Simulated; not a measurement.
# Repeaters on a long line

k repeaters of size h (resistance R0/h, input and output capacitance h C0 each) cut the line into k parts: t = k [0.69 (R0/h)(c Lr/k + 2 h C0) + 0.38 r c (Lr/k)^2 + 0.69 r (Lr/k) h C0]. The best size is h = sqrt(R0 c/(r C0)) for any k. Switched capacitance c Lr + 2 k h C0.

Parameters, values chosen for the exercise: resistance of a unit repeater R0 = 9100 ohm; input capacitance of a unit repeater C0 = 0.28 fF; length of the long line Lr = 1000 um.

r = 1.56030 ohm/um
c = 0.0442709 fF/um

The same in every row: best h = 30.37.

Result of one run:
```
t at best h (ps),t at h/2 (ps),capacitance at best h (fF),capacitance at h/2 (fF)
37.61,42.18,95.29,69.78
```

Which number of repeaters k gave this result: 1, 2, 3, 4 or 8?

k = 3.

The whole series:
```
k,t at best h (ps),t at h/2 (ps),capacitance at best h (fF),capacitance at h/2 (fF)
1,48.07,52.65,61.28,52.77
2,38.46,43.04,78.28,61.28
3,37.61,42.18,95.29,69.78
4,38.94,43.51,112.3,78.28
5,41.14,45.72,129.3,86.78
8,49.72,54.30,180.3,112.3
```

The delay goes from 48.1 through a minimum of 37.6 (at k = 3 among the rows listed) to 49.7 ps; the continuous optimum is k = Lr sqrt(0.38 r c/(1.38 R0 C0)) = 2.73. At the best row, halving their size costs 12.2 % in delay and saves 26.8 % of the switched capacitance.

Computed by a small program: `OMP_NUM_THREADS=1 python calculate.py 2100124 2100125 out.jsonl`, one thread of a shared Intel Xeon 2.30GHz, about 0.01 s for the whole run.
